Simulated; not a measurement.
MOS capacitor with interface traps: C-V stretch-out, conductance peak and subthreshold swing. Changing the temperature T. Computed by a small Python program. Command: `OMP_NUM_THREADS=1 python calculate.py 3025228 3025229 out.jsonl mostraps sweep`. One thread of a shared host (Intel(R) Xeon(R) Processor @ 2.30GHz), about 0.01 s of CPU time with the checks.

Energies at the interface are counted from the valence band. psi > 0 means bending towards depletion, so the surface potential is -psi. Boltzmann statistics, full ionisation, no quantum confinement. Traps are neutral when filled up to E_n, with a sharp (zero-temperature) occupation.

Inputs (values chosen for the exercise, modelled on GaAs, with an insulator like SiO2):
```
quantity,value,unit
gap E_g,1.44,eV
electron mass m_e,0.0682,m_0
valleys M_c,1,-
hole mass m_h,0.547,m_0
dielectric constant eps_s,13.2,-
doping N,2.2e+15,cm^-3
insulator constant eps_ox,4,-
insulator thickness t_ox,14,nm
work-function difference phi_ms,-0.76,V
fixed charge N_f,1.4e+10,cm^-2
trap density D_0,4.3e+12,cm^-2 eV^-1
neutrality level E_n,0.996,eV
capture cross-section sigma,9e-17,cm^2
band bending towards depletion psi,0.83,V
peak density D_1,2.6e+13,cm^-2 eV^-1
peak width w,0.099,eV
peak position E_p,0.982,eV
```

Substrate: n-type. Trap spectrum: flat plus a Gaussian peak.

Constants: m_0 = 9.1093837015e-31 kg; k_B = 1.380649e-23 J/K; h = 6.62607015e-34 J s; k_B = 8.617333262e-05 eV/K; eps_0 = 8.8541878128e-12 F/m; e = 1.602176634e-19 C.

Method:
- N_c = 2 M_c (2 pi m_e k_B T/h^2)^(3/2) and N_v = 2 (2 pi m_h k_B T/h^2)^(3/2), masses in units of m_0.
- n_i = sqrt(N_c N_v) exp(-E_g/2 k_B T); E_F = E_g - k_B T ln(N_c/N); phi_B = (k_B T/e) ln(N/n_i); L_D = sqrt(eps_s eps_0 k_B T/(e^2 N)); C_ox = eps_ox eps_0/t_ox.
- With u = psi/k_B T and r = (n_i/N)^2: F = sqrt(exp(-u) + u - 1 + r (exp(u) - u - 1)); Q_s = +sign(u) sqrt(2) eps_s eps_0 (k_B T/e) F/L_D; C_s = (eps_s eps_0/(sqrt(2) L_D)) |1 - exp(-u) + r (exp(u) - 1)|/F; at high frequency, below strong inversion, the terms in r are dropped.
- D(E) = D_0 + D_1 exp(-(E - E_p)^2/2 w^2).
- E_F at the interface is E_s = E_F - psi; Q_it = -e int from E_n to E_s of D(E) dE; C_it = e D(E_s) (per volt); V_G = phi_ms - psi - (Q_s + Q_it + e N_f)/C_ox.
- C_LF = [1/C_ox + 1/(C_s + C_it)]^-1; C_HF = [1/C_ox + 1/C_s(HF)]^-1; high-low estimate D = [(1/C_LF - 1/C_ox)^-1 - (1/C_HF - 1/C_ox)^-1]/e; stretch-out |dV_G/d psi| = 1 + (C_s + C_it)/C_ox; swing factor at this bending (the subthreshold swing when psi lies between phi_B and 2 phi_B) S = ln(10) (k_B T/e)(1 + (C_s(HF) + C_it)/C_ox).
- v = sqrt(3 k_B T/m) with the majority mass; surface density n_s = N exp(-psi/k_B T); tau = 1/(sigma v n_s); for a continuum of levels G_p/omega = C_it ln(1 + omega^2 tau^2)/(2 omega tau), which peaks at omega tau = 1.98, the frequency 1.98/(2 pi tau); potential fluctuations are left out.

One run for each value:
```
temperature T (K),peak frequency (Hz),swing factor S (mV/decade),C_HF (microF/cm^2)
160,1.463e-20,120.2,0.01495
210,2.813e-14,157.8,0.01498
250,4.721e-11,187.8,0.01501
300,3.179e-08,225.4,0.01505
340,1.479e-06,255.5,0.01508
390,5.984e-05,293.0,0.01512
430,6.250e-04,323.1,0.01515
```

Over the rows, peak frequency (Hz) rises from 1.46e-20 to 6.25e-4 (exponent d ln y / d ln x 53 between the first rows and 24 between the last); swing factor S (mV/decade) rises from 120 to 323 (exponent d ln y / d ln x about 1.0 throughout); C_HF (microF/cm^2) rises from 0.01495 to 0.01515 (exponent d ln y / d ln x 0.0092 between the first rows and 0.021 between the last). The exponent of swing factor S stays at 1: the thermal factor k_B T ln 10. The peak frequency is activated through n_s = N exp(-psi/k_B T) at fixed bending. Left out: 480 (the bending passes strong inversion).

Caution (rows 160, 210, 250, 300): traps deeper than about 24 k_B T and minority carriers reach equilibrium slowly or not at all, so the charges here are limits for very slow sweeps. Caution (all rows): near and beyond midgap the traps also exchange with the minority band, so this majority-carrier time constant and peak do not apply.

Extremes, crossings and ranges named in words are read from the listed rows.
